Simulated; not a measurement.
Competing polymorphs of an oxide film: bulk, surface, grain-boundary, dopant and field terms: one step, computed by a small program.

Phases: monoclinic m (reference), polar orthorhombic o, tetragonal t. Free energies per formula unit (f.u.); 1 J/m^2 x angstrom^3/nm = 6.241509 meV.

Task: Crossing points. With G = b + gamma Omega A (b the bulk free energy per formula unit, A the area per volume), two phases i, j cross at A_ij = (b_j - b_i)/(Omega (gamma_i - gamma_j)); o has a window only if A_mo < A_ot.

Inputs (values chosen for the exercise, of the order of those of hafnia and zirconia):
```
quantity                       value        unit
surface energy of m             2.65       J/m^2
surface energy of o             1.87       J/m^2
surface energy of t             1.77       J/m^2
volume per formula unit Omega   34.3  angstrom^3
temperature T                    700           K
```

b (meV/f.u.): m 0.00, o 38.04, t 56.90

Give: A_mo; A_ot; A_mt.

Result:

A_mo = 0.2278 1/nm

A_ot = 0.8810 1/nm

A_mt = 0.3020 1/nm

o is lowest for A between 0.228 and 0.881 1/nm, m below and t above.

The run behind this took 0.01 s of wall time on one thread of Intel Xeon at 2.3 GHz. The host was shared with other jobs, which can slow a run.
